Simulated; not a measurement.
Transient enhanced diffusion after implantation: plus-n interstitials, dissolving clusters and loss to the surface. Changing the depth of the damage R_p. Computed by a small Python program. Command: `OMP_NUM_THREADS=1 python calculate.py 3011462 3011463 out.jsonl ted sweep`. One thread of a shared host (Intel(R) Xeon(R) Processor @ 2.30GHz), about 0.01 s of CPU time with the checks.

The implant leaves n Q interstitials in clusters at depth R_p. While clusters last they hold the free interstitials at a supersaturation S = C_I/C_I*; interstitials drain to the surface, and the part f_I of the dopant diffusion that uses interstitials speeds up in proportion to S.

Inputs (values chosen for the exercise, modelled on boron in silicon): dopant prefactor D0 = 0.931 cm^2/s; dopant activation energy E = 3.48 eV; interstitial share f_I of the diffusion = 0.95; prefactor of D_I C_I* = 1.3e+26 1/(cm s); activation energy of D_I C_I* = 4.93 eV; prefactor S0 of the supersaturation = 0.00012; energy E_S of the supersaturation = 1.6 eV; implant dose Q = 7.2e+13 1/cm^2; interstitials kept per ion n = 1; surface recombination length L_s = 1.6 nm; starting width of the dopant profile sigma_0 = 21 nm; anneal (peak) temperature T = 1050 C; hold time t = 1500 s.

Anneal: isothermal.

Constants: k_B = 8.617333262e-05 eV/K.

Method:
- D* = D0 exp(-E/(k_B T)); D_I C_I* = P0 exp(-E_I/(k_B T)); S = 1 + S0 exp(E_S/(k_B T)); flux to the surface J = D_I C_I* (S - 1)/(R_p + L_s); D/D* = f_I S + (1 - f_I)/S, taking vacancies as depleted to 1/S. 1 nm = 1e-7 cm.
- Temperatures in kelvin are T(C) + 273.15.
- The clusters last tau = n Q/J. If they dissolve fully at this T, the extra budget is (D/D* - 1) D* tau.
- Isothermal: T is constant for the time t. Integrate dN/dt = -J while N > 0 from N = n Q, and d(Dt)/dt = D* (D/D*) while N > 0, D* afterwards; sigma^2 = sigma_0^2 + 2 (Dt).

One run for each value:
```
depth of the damage R_p (nm)  duration tau (s)  extra budget if complete (cm^2)  final width sigma (nm)
2.0                                    0.00802                       5.8770e-14                  126.40
4.1                                    0.01270                       9.3052e-14                  126.43
8.4                                    0.02228                       1.6325e-13                  126.48
17.0                                   0.04144                       3.0364e-13                  126.59
35.0                                   0.08155                       5.9749e-13                  126.83
72.0                                   0.16398                       1.2015e-12                  127.30
150.0                                  0.33777                       2.4749e-12                  128.30
300.0                                  0.67198                       4.9236e-12                  130.19
```

What does the table show, and why?

Over the rows, duration tau (s) rises from 0.00802 to 0.672 (exponent d ln y / d ln x 0.64 between the first rows and 0.99 between the last); extra budget if complete (cm^2) rises from 5.88e-14 to 4.92e-12 (exponent d ln y / d ln x 0.64 between the first rows and 0.99 between the last); final width sigma (nm) rises from 126 to 130 (exponent d ln y / d ln x 3.0e-4 between the first rows and 0.021 between the last). Both scale with R_p + L_s, so well below L_s = 1.6 nm a shallower implant gains little.

Caution (all rows): a constant S is a simplification: real clusters ripen, so S falls during the anneal; extrinsic diffusion, dopant clustering and the effect of the surface on the dopant profile are ignored.
